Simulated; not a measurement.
p-channel MOS with a buried SiGe layer: buried and surface channels: two steps of the calculation.

Gate, insulator, undoped silicon cap (tc), undoped SiGe layer (tw), n-type body with full ionisation. One permittivity for all semiconductor layers. u is the upward band bending at the top of the SiGe layer, where the buried holes p2 sit as a sheet; the surface holes p1 sit at the insulator. Each sheet is one two-dimensional band: p = D Vt ln(1 + exp(eta)), D = m m0 q/(pi hbar^2). E0 = Eg - Vt ln(Nc/Nd) is the height of the Fermi level above the valence edge in the neutral body. Cox = eps0 eox/tox.

Values chosen for this exercise; band and dielectric values close to those of silicon: temperature T = 350 K; band gap Eg = 1.14 eV; relative permittivity eps_r = 11.8; conduction-band density of states at T Nc = 3.58e19 cm^-3; relative permittivity of the gate insulator (close to silicon nitride) eox = 7.28; insulator thickness tox = 11 nm; donor density of the body below the channel Nd = 3.5e17 cm^-3; flat-band voltage Vfb = 0.39 V; germanium fraction of the buried layer x = 0.58; valence-band offset per unit of x kv = 0.7 eV; silicon cap thickness tc = 3.9 nm; thickness of the SiGe layer tw = 3.8 nm; density-of-states mass of holes at the surface m1 = 0.46 m0; density-of-states mass of holes in the SiGe m2 = 0.38 m0; hole mobility at the surface u1 = 76 cm^2/(V s); hole mobility in the SiGe u2 = 160 cm^2/(V s); quantisation energy, taken equal in both channels Eq = 0.02 eV; gate voltage Vg = -1.43 V.

Constants: q = 1.602176634e-19 C, kB = 1.380649e-23 J/K, hbar = 1.054571817e-34 J s, m0 = 9.1093837015e-31 kg, Vt = kB T/q, eps0 = 8.8541878128e-14 F/cm where lengths are in cm. Results are converted to the units shown.

Question 1. New u. Depletion below the SiGe: u - Vt = q Nd W^2/(2 eps0 eps_r) + q Nd W tw/(eps0 eps_r); N_dep = Nd W; eta2 = (u + kv x - Eq - E0)/Vt; us = u + q (N_dep + p2) tc/(eps0 eps_r); eta1 = (us - Eq - E0)/Vt; Vg = Vfb - us - q (N_dep + p1 + p2)/Cox. Newton step u(new) = u - (Vg(u) - Vg)/s, s = dVg/du by central differences over 1e-6 V.

u after iteration 2 = 0.59799364 V

Give: W; N_dep; p2; us; p1; Vg(u); s; u after iteration 3.

Answer 1.

W = 42.36 nm
N_dep = 1.482e12 cm^-2
p2 = 2.190e12 cm^-2
us = 0.8176 V
p1 = 6.961e9 cm^-2
Vg(u) = -1.434 V
s = -21.18
u after iteration 3 = 0.5978 V

Question 2. Hole sheets and mean mobility. Share p2/(p1 + p2); mean mobility (u1 p1 + u2 p2)/(p1 + p2); field in the cap q (N_dep + p2)/(eps0 eps_r).

converged u = 0.59782204 V

Give: p2; p1; share in the SiGe; mean mobility; field in the cap; drop across the cap.

Answer 2.

p2 = 2.180e12 cm^-2
p1 = 6.783e9 cm^-2
share in the SiGe = 99.69 %
mean mobility = 159.7 cm^2/(V s)
field in the cap = 0.5616 MV/cm
drop across the cap = 0.2190 V

The drop across the cap is 0.539 of the offset kv x = 0.406 eV, so the surface is the shallower well for holes.

Range of the model: Fixed quantisation energies and sheet charges are rough: real levels rise with the field, and thin caps let the two channels merge.

A small program, `OMP_NUM_THREADS=1 python calculate.py 2042141 2042142 out.jsonl`; Intel Xeon 2.30GHz, shared host, one thread, about 0.02 s.
